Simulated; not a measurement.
p-channel MOS with a buried SiGe layer: buried and surface channels: two steps of the calculation.

Gate, insulator, undoped silicon cap (tc), undoped SiGe layer (tw), n-type body with full ionisation. One permittivity for all semiconductor layers. u is the upward band bending at the top of the SiGe layer, where the buried holes p2 sit as a sheet; the surface holes p1 sit at the insulator. Each sheet is one two-dimensional band: p = D Vt ln(1 + exp(eta)), D = m m0 q/(pi hbar^2). E0 = Eg - Vt ln(Nc/Nd) is the height of the Fermi level above the valence edge in the neutral body. Cox = eps0 eox/tox.

Values chosen for this exercise; band and dielectric values close to those of silicon: temperature T = 250 K; band gap Eg = 1.14 eV; relative permittivity eps_r = 11.6; conduction-band density of states at T Nc = 2.12e19 cm^-3; relative permittivity of the gate insulator (close to aluminium oxide) eox = 8.99; insulator thickness tox = 9 nm; donor density of the body below the channel Nd = 5.5e17 cm^-3; flat-band voltage Vfb = 0.08 V; germanium fraction of the buried layer x = 0.53; valence-band offset per unit of x kv = 0.8 eV; silicon cap thickness tc = 3.3 nm; thickness of the SiGe layer tw = 4.7 nm; density-of-states mass of holes at the surface m1 = 0.55 m0; density-of-states mass of holes in the SiGe m2 = 0.2 m0; hole mobility at the surface u1 = 63 cm^2/(V s); hole mobility in the SiGe u2 = 210 cm^2/(V s); quantisation energy, taken equal in both channels Eq = 0.03 eV; gate voltage Vg = -1.83 V.

Constants: q = 1.602176634e-19 C, kB = 1.380649e-23 J/K, hbar = 1.054571817e-34 J s, m0 = 9.1093837015e-31 kg, Vt = kB T/q, eps0 = 8.8541878128e-14 F/cm where lengths are in cm. Results are converted to the units shown.

Problem 1. New u. Depletion below the SiGe: u - Vt = q Nd W^2/(2 eps0 eps_r) + q Nd W tw/(eps0 eps_r); N_dep = Nd W; eta2 = (u + kv x - Eq - E0)/Vt; us = u + q (N_dep + p2) tc/(eps0 eps_r); eta1 = (us - Eq - E0)/Vt; Vg = Vfb - us - q (N_dep + p1 + p2)/Cox. Newton step u(new) = u - (Vg(u) - Vg)/s, s = dVg/du by central differences over 1e-6 V.

u at the start = 0.73 V

Give: W; N_dep; p2; us; p1; Vg(u); s; u after iteration 1.

Solution 1.

W = 36.21 nm
N_dep = 1.992e12 cm^-2
p2 = 5.332e12 cm^-2
us = 1.107 V
p1 = 5.548e12 cm^-2
Vg(u) = -3.359 V
s = -164.5
u after iteration 1 = 0.7207 V

Problem 2. Hole sheets and mean mobility. Share p2/(p1 + p2); mean mobility (u1 p1 + u2 p2)/(p1 + p2); field in the cap q (N_dep + p2)/(eps0 eps_r).

converged u = 0.70210142 V

Wanted: p2; p1; share in the SiGe; mean mobility; field in the cap; drop across the cap.

Solution 2.

p2 = 3.232e12 cm^-2
p1 = 1.668e10 cm^-2
share in the SiGe = 99.49 %
mean mobility = 209.2 cm^2/(V s)
field in the cap = 0.8079 MV/cm
drop across the cap = 0.2666 V

The drop across the cap is 0.629 of the offset kv x = 0.424 eV, so the surface is the shallower well for holes.

Range of the model: Fixed quantisation energies and sheet charges are rough: real levels rise with the field, and thin caps let the two channels merge.

Computed by a small program: `OMP_NUM_THREADS=1 python calculate.py 2042096 2042097 out.jsonl`, one thread of a shared Intel Xeon 2.30GHz, about 0.03 s for the whole run.
